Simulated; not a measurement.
Inside a calculation. Method: Pariser-Parr-Pople SCF with singles CI, for the molecule c1ccc[cH+]cc1 (SMILES; centres numbered as the heavy atoms are written). Computed by a small Python program that keeps every step. Settings: charge = 1, gamma = MN, start = huckel, damping = 0.5, iteration cap = 75, excitations kept = 6. Command: `OMP_NUM_THREADS=1 python calculate.py 22804 22805 out.jsonl` (the two numbers bound the seeds that draw the settings). One thread of a shared host (Intel(R) Xeon(R) Processor @ 2.60GHz), about 0.02 s of CPU time with the checks. Later iterations appear only in the table of the cycle.

## PPP integrals

Centres (angstrom, eV; a flat drawing with bonds scaled to 1.40 angstrom):

| centre | x | y | core charge z | W | gamma_rr |
|---|---|---|---|---|---|
| 1C | 1.6130 | 0.0000 | 1 | 11.1600 | 11.1300 |
| 2C | 1.0060 | 1.2610 | 1 | 11.1600 | 11.1300 |
| 3C | -0.3590 | 1.5730 | 1 | 11.1600 | 11.1300 |
| 4C | -1.4540 | 0.7000 | 1 | 11.1600 | 11.1300 |
| 5C | -1.4540 | -0.7000 | 1 | 11.1600 | 11.1300 |
| 6C | -0.3590 | -1.5730 | 1 | 11.1600 | 11.1300 |
| 7C | 1.0060 | -1.2610 | 1 | 11.1600 | 11.1300 |

Resonance integrals (eV):

| i | j | beta |
|---|---|---|
| 1 | 2 | -2.3900 |
| 2 | 3 | -2.3900 |
| 3 | 4 | -2.3900 |
| 4 | 5 | -2.3900 |
| 5 | 6 | -2.3900 |
| 6 | 7 | -2.3900 |
| 7 | 1 | -2.3900 |

Mataga-Nishimoto: gamma = 14.399645/(R + a), a = 2 x 14.399645/(gamma_rr + gamma_ss); H_rr = -W_r - sum_(s != r) z_s gamma_rs; H_rs = beta for bonds.

repulsion gamma_rs (eV):
```
         1C       2C       3C       4C       5C       6C       7C
1C  11.1300   5.3466   3.7732   3.2434   3.2434   3.7732   5.3466
2C   5.3466  11.1300   5.3451   3.7726   3.2434   3.2436   3.7737
3C   3.7732   5.3451  11.1300   5.3447   3.7727   3.2433   3.2436
4C   3.2434   3.7726   5.3447  11.1300   5.3455   3.7727   3.2434
5C   3.2434   3.2434   3.7727   5.3455  11.1300   5.3447   3.7726
6C   3.7732   3.2436   3.2433   3.7727   5.3447  11.1300   5.3451
7C   5.3466   3.7737   3.2436   3.2434   3.7726   5.3451  11.1300
```

core matrix H (eV):
```
          1C        2C        3C        4C        5C        6C        7C
1C  -35.8864   -2.3900    0.0000    0.0000    0.0000    0.0000   -2.3900
2C   -2.3900  -35.8850   -2.3900    0.0000    0.0000    0.0000    0.0000
3C    0.0000   -2.3900  -35.8827   -2.3900    0.0000    0.0000    0.0000
4C    0.0000    0.0000   -2.3900  -35.8823   -2.3900    0.0000    0.0000
5C    0.0000    0.0000    0.0000   -2.3900  -35.8823   -2.3900    0.0000
6C    0.0000    0.0000    0.0000    0.0000   -2.3900  -35.8827   -2.3900
7C   -2.3900    0.0000    0.0000    0.0000    0.0000   -2.3900  -35.8850
```

## Starting guess

pi electrons, sum of z_r less the charge = 6

Orbitals of the Hueckel matrix of the beta values.

P at the start:
```
         1C       2C       3C       4C       5C       6C       7C
1C   0.8571   0.6420   0.1586  -0.2291  -0.2291   0.1586   0.6420
2C   0.6420   0.8571   0.6420   0.1586  -0.2291  -0.2291   0.1586
3C   0.1586   0.6420   0.8571   0.6420   0.1586  -0.2291  -0.2291
4C  -0.2291   0.1586   0.6420   0.8571   0.6420   0.1586  -0.2291
5C  -0.2291  -0.2291   0.1586   0.6420   0.8571   0.6420   0.1586
6C   0.1586  -0.2291  -0.2291   0.1586   0.6420   0.8571   0.6420
7C   0.6420   0.1586  -0.2291  -0.2291   0.1586   0.6420   0.8571
```

## Iteration 1: Fock matrix

F_rr = H_rr + P_rr gamma_rr / 2 + sum_(s != r) P_ss gamma_rs; F_rs = H_rs - P_rs gamma_rs / 2; E = tr P (H + F) / 2 + core repulsion sum_(r<s) z_r z_s gamma_rs.

F (eV):
```
         1C       2C       3C       4C       5C       6C       7C
1C  -9.9223  -4.1062  -0.2991   0.3716   0.3716  -0.2991  -4.1062
2C  -4.1062  -9.9221  -4.1058  -0.2991   0.3716   0.3716  -0.2992
3C  -0.2991  -4.1058  -9.9218  -4.1056  -0.2991   0.3716   0.3716
4C   0.3716  -0.2991  -4.1056  -9.9218  -4.1059  -0.2991   0.3716
5C   0.3716   0.3716  -0.2991  -4.1059  -9.9218  -4.1056  -0.2991
6C  -0.2991   0.3716   0.3716  -0.2991  -4.1056  -9.9218  -4.1058
7C  -4.1062  -0.2992   0.3716   0.3716  -0.2991  -4.1058  -9.9221
```

pi energy = -81.0042 eV

## Iteration 1: orbitals and new P

Diagonalise F (the basis is taken as orthonormal) and form P = 2 sum c c over the lowest orbitals; 0.5 of the old P is kept.

orbital energies (eV): -17.9888  -15.5786  -15.5781  -7.0924  -7.0923  -3.0618  -3.0617

P after iteration 1:
```
         1C       2C       3C       4C       5C       6C       7C
1C   0.8572   0.6420   0.1586  -0.2291  -0.2291   0.1586   0.6420
2C   0.6420   0.8572   0.6420   0.1586  -0.2291  -0.2291   0.1585
3C   0.1586   0.6420   0.8571   0.6420   0.1586  -0.2291  -0.2291
4C  -0.2291   0.1586   0.6420   0.8571   0.6420   0.1586  -0.2291
5C  -0.2291  -0.2291   0.1586   0.6420   0.8571   0.6420   0.1586
6C   0.1586  -0.2291  -0.2291   0.1586   0.6420   0.8571   0.6420
7C   0.6420   0.1585  -0.2291  -0.2291   0.1586   0.6420   0.8572
```

## Iteration 2: Fock matrix

As before.

F (eV):
```
         1C       2C       3C       4C       5C       6C       7C
1C  -9.9223  -4.1062  -0.2991   0.3716   0.3716  -0.2991  -4.1062
2C  -4.1062  -9.9221  -4.1058  -0.2991   0.3716   0.3716  -0.2992
3C  -0.2991  -4.1058  -9.9218  -4.1056  -0.2991   0.3716   0.3716
4C   0.3716  -0.2991  -4.1056  -9.9218  -4.1059  -0.2991   0.3716
5C   0.3716   0.3716  -0.2991  -4.1059  -9.9218  -4.1056  -0.2991
6C  -0.2991   0.3716   0.3716  -0.2991  -4.1056  -9.9218  -4.1058
7C  -4.1062  -0.2992   0.3716   0.3716  -0.2991  -4.1058  -9.9221
```

pi energy = -81.0042 eV

## Iteration 2: orbitals and new P

As before.

orbital energies (eV): -17.9888  -15.5786  -15.5781  -7.0924  -7.0923  -3.0619  -3.0617

P after iteration 2:
```
         1C       2C       3C       4C       5C       6C       7C
1C   0.8572   0.6420   0.1586  -0.2291  -0.2291   0.1586   0.6420
2C   0.6420   0.8572   0.6420   0.1586  -0.2291  -0.2291   0.1585
3C   0.1586   0.6420   0.8571   0.6420   0.1586  -0.2291  -0.2291
4C  -0.2291   0.1586   0.6420   0.8571   0.6420   0.1586  -0.2291
5C  -0.2291  -0.2291   0.1586   0.6420   0.8571   0.6420   0.1586
6C   0.1586  -0.2291  -0.2291   0.1586   0.6420   0.8571   0.6420
7C   0.6420   0.1585  -0.2291  -0.2291   0.1586   0.6420   0.8572
```

## Iteration 3: Fock matrix

As before.

F (eV):
```
         1C       2C       3C       4C       5C       6C       7C
1C  -9.9222  -4.1063  -0.2991   0.3716   0.3716  -0.2991  -4.1063
2C  -4.1063  -9.9221  -4.1058  -0.2991   0.3715   0.3716  -0.2991
3C  -0.2991  -4.1058  -9.9218  -4.1056  -0.2991   0.3716   0.3716
4C   0.3716  -0.2991  -4.1056  -9.9218  -4.1059  -0.2991   0.3715
5C   0.3716   0.3715  -0.2991  -4.1059  -9.9218  -4.1056  -0.2991
6C  -0.2991   0.3716   0.3716  -0.2991  -4.1056  -9.9218  -4.1058
7C  -4.1063  -0.2991   0.3716   0.3715  -0.2991  -4.1058  -9.9221
```

pi energy = -81.0042 eV

## Iteration 3: orbitals and new P

As before.

orbital energies (eV): -17.9888  -15.5786  -15.5781  -7.0924  -7.0923  -3.0619  -3.0617

P after iteration 3:
```
         1C       2C       3C       4C       5C       6C       7C
1C   0.8572   0.6420   0.1586  -0.2291  -0.2291   0.1586   0.6420
2C   0.6420   0.8572   0.6420   0.1586  -0.2291  -0.2291   0.1585
3C   0.1586   0.6420   0.8571   0.6420   0.1586  -0.2291  -0.2291
4C  -0.2291   0.1586   0.6420   0.8571   0.6420   0.1586  -0.2291
5C  -0.2291  -0.2291   0.1586   0.6420   0.8571   0.6420   0.1586
6C   0.1586  -0.2291  -0.2291   0.1586   0.6420   0.8571   0.6420
7C   0.6420   0.1585  -0.2291  -0.2291   0.1586   0.6420   0.8572
```

## Convergence

Stop when output and input P, before any damping, agree to 1e-7.

Course of the cycle:

| iteration | E (eV) | largest \|P(out) - P(in)\| |
|---|---|---|
| 1 | -81.004213 | 3.46e-05 |
| 2 | -81.004213 | 1.73e-05 |
| 3 | -81.004213 | 8.52e-06 |
| 4 | -81.004213 | 5.77e-06 |
| 5 | -81.004213 | 4.16e-06 |
| 6 | -81.004213 | 3.00e-06 |
| 7 | -81.004213 | 2.16e-06 |
| 8 | -81.004213 | 1.56e-06 |
| 9 | -81.004213 | 1.12e-06 |
| 10 | -81.004213 | 8.15e-07 |
| 11 | -81.004213 | 5.92e-07 |
| 12 | -81.004213 | 4.32e-07 |
| 13 | -81.004213 | 3.16e-07 |
| 14 | -81.004213 | 2.31e-07 |
| 15 | -81.004213 | 1.70e-07 |
| 16 | -81.004213 | 1.26e-07 |
| 17 | -81.004213 | 9.28e-08 |

Converged in 17 iterations.

## Converged orbitals

Charges are z - P_rr.

orbital energies (eV): -17.9888  -15.5786  -15.5781  -7.0924  -7.0923  -3.0619  -3.0617

coefficients:
```
       MO1      MO2      MO3      MO4      MO5      MO6      MO7
1C  0.3781   0.5345   0.0000   0.5345   0.0000   0.0000   0.5346
2C  0.3780   0.3332   0.4179  -0.1189   0.5211   0.2319  -0.4816
3C  0.3779  -0.1190   0.5211  -0.4816  -0.2319  -0.4179   0.3332
4C  0.3779  -0.4817   0.2319   0.3333  -0.4179   0.5211  -0.1189
5C  0.3779  -0.4817  -0.2319   0.3333   0.4179  -0.5211  -0.1189
6C  0.3779  -0.1190  -0.5211  -0.4816   0.2319   0.4179   0.3332
7C  0.3780   0.3332  -0.4179  -0.1189  -0.5211  -0.2319  -0.4816
```

pi charges: 1C 0.1428, 2C 0.1428, 3C 0.1429, 4C 0.1429, 5C 0.1429, 6C 0.1429, 7C 0.1428

Within a degenerate level the vectors are fixed only up to a rotation; this is one choice.

## Singles CI, singlets

Over the 6 single excitations with the smallest orbital gaps: A = (e_a - e_i) delta + 2 (ia|jb) - (ij|ab), with (pq|rs) = sum c_mp c_mq gamma_mn c_nr c_ns. f = 2/3 w |mu|^2 in atomic units, mu = sqrt2 sum c_ia sum_m c_mi c_ma R_m.

singlet CI matrix (eV):
```
         3>4     3>5      2>4      2>5      1>4      1>5
3>4   5.5112  0.0000   0.0000  -0.7874   0.0000  -0.0001
3>5   0.0000  5.5114   0.7877   0.0000   0.0002   0.0000
2>4   0.0000  0.7877   5.5115   0.0000  -0.0004   0.0000
2>5  -0.7874  0.0000   0.0000   5.5114   0.0000  -0.0002
1>4   0.0000  0.0002  -0.0004   0.0000   7.4879   0.0000
1>5  -0.0001  0.0000   0.0000  -0.0002   0.0000   7.4879
```

singlet excitation energies (eV): 4.7237  4.7239  6.2987  6.2992  7.4879  7.4879

oscillator strengths: 0.0000  0.0000  1.4343  1.4347  0.0000  0.0000

## Singles CI, triplets

Over the 6 single excitations with the smallest orbital gaps: A = (e_a - e_i) delta - (ij|ab), with (pq|rs) = sum c_mp c_mq gamma_mn c_nr c_ns.

triplet CI matrix (eV):
```
         3>4      3>5     2>4      2>5      1>4      1>5
3>4   3.3636   0.0000  0.0000   0.0000   0.0000  -0.0002
3>5   0.0000   3.3639  0.0000   0.0000  -0.0002   0.0000
2>4   0.0000   0.0000  3.3644   0.0000   0.0000   0.0000
2>5   0.0000   0.0000  0.0000   3.3643   0.0000  -0.0002
1>4   0.0000  -0.0002  0.0000   0.0000   5.7745   0.0000
1>5  -0.0002   0.0000  0.0000  -0.0002   0.0000   5.7746
```

triplet excitation energies (eV): 3.3636  3.3639  3.3643  3.3644  5.7745  5.7746
